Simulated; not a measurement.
Inside a calculation. Model: interface traps by the conductance method, a continuum of levels.

A small program, `OMP_NUM_THREADS=1 python calculate.py 2030056 2030057 out.jsonl`; Intel Xeon 2.30GHz, shared host, one thread, about 0.01 s. Printed values are rounded.

MOS capacitor on an n-type substrate; psi is the band bending, negative in depletion; only majority carriers are counted. The traps exchange electrons with the conduction band; their admittance lies in parallel with Cd, and that pair in series with Cox and Rs. w = 2 pi f.

Inputs (values chosen for the exercise); band and dielectric values close to those of gallium arsenide: temperature T = 200 K; relative permittivity eps_r = 13; donor density Nd = 4.9e15 cm^-3; equivalent oxide thickness EOT = 2.3 nm; band bending psi ps = -0.057 V; capture cross-section for electrons sn = 1e-16 cm^2; thermal velocity vth = 3.6e7 cm/s; interface trap density Dit = 1.1e11 cm^-2 eV^-1; series resistance times area Rs = 0 ohm cm^2; signal frequency f = 5.8e5 Hz.

Constants: q = 1.602176634e-19 C, kB = 1.380649e-23 J/K, Vt = kB T/q, eps0 = 8.8541878128e-14 F/cm where lengths are in cm. Results are converted to the units shown.

## Capacitances and time constant

Cox = 3.9 eps0/EOT, LD = sqrt(eps0 eps_r Vt/(q Nd)), u = psi/Vt, Cd = (eps0 eps_r/(sqrt(2) LD)) |exp(u) - 1|/sqrt(exp(u) - u - 1); ns = Nd exp(u); tau = 1/(sn vth ns), Cit = q Dit (Dit per eV).

Cox = 1501.36 nF/cm^2
Cd = 101.886 nF/cm^2
ns = 1.79415e14 cm^-3
tau = 1.54824e-6 s
Cit = 17.6239 nF/cm^2

## Parallel conductance and capacitance

With x = w tau: Gp/w = Cit ln(1 + x^2)/(2 x), Cp = Cd + Cit arctan(x)/x.

x = 5.64217
Gp/w = 5.45299 nF/cm^2
Cp = 106.244 nF/cm^2

The peak of Gp/w lies at x = 1.98 with the height 0.402 Cit; this frequency gives 0.309 Cit.

## What the bridge reads

Z = Rs + 1/(i w Cox) + 1/(Gp + i w Cp); the bridge reads 1/Z = Gm + i w Cm.

Cm = 99.2388 nF/cm^2
Gm/w = 4.75600 nF/cm^2

## Extraction from the readings

Ignoring Rs: Gp/w = w Cox^2 Gm/[Gm^2 + w^2 (Cox - Cm)^2].

extracted Gp/w = 5.45299 nF/cm^2

With Rs = 0 this returns Gp/w exactly.

The run behind this took under 0.01 s of wall time on one thread of Intel Xeon at 2.3 GHz. The machine was shared with other jobs, which can slow a run.
